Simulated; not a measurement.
Ellingham lines: oxide stability, oxygen pressures, gas ratios and reactions at interfaces: one step, computed by a small program.

dG = dH - T dS with constant dH and dS, pure solids at unit activity unless said otherwise, pressures in bar. The gas reaction is 2 CO + O2 -> 2 CO2. Melting, changes of phase, lower oxides and carbides, which would bend or add lines, are left out.

Task: Displacement at an interface. Metal 2 + oxide 1 -> metal 1 + oxide 2 has dG_x = dG_2 - dG_1 per mole of O2 moved. With metal 1 dissolved at activity a the reaction gains n R T ln a; it is at equilibrium for log10 a* = -dG_x/(n R T ln 10). The lines cross at T_x = (dH_2 - dH_1)/(dS_2 - dS_1).

Inputs (values chosen for the exercise, modelled on HfO2 (oxide 1) and SiO2 (oxide 2)):
```
quantity                           value       unit
dH of oxide 1                      -1149  kJ/mol O2
dS of oxide 1                       -194  J/(mol K)
dH of oxide 2                       -907  kJ/mol O2
dS of oxide 2                       -170  J/(mol K)
metal atoms per O2 in oxide 1, n       1          -
activity of metal 1 in an alloy   0.0011          -
temperature T                        875          K
```

Reactions per mole of O2: Hf + O2 -> oxide 1; Si + O2 -> oxide 2.

dG of oxide 2 = -758.25 kJ/mol O2

dG of oxide 1 = -979.25 kJ/mol O2

Constants: R = 8.314462618 J/(mol K).

Give: dG_x, pure metals; dG_x at the activity a; log10 a*; crossing temperature T_x.

Result:

dG_x, pure metals = 221 kJ/mol O2

dG_x at the activity a = 171.4 kJ/mol O2

log10 a* = -13.19

Crossing temperature T_x: none between 300 and 2500 K

Oxide 1 is stable against metal 2, which can dissolve metal 1 only up to the activity 10^-13.2. Compounds of the two metals and mixed oxides are left out and can change the verdict.
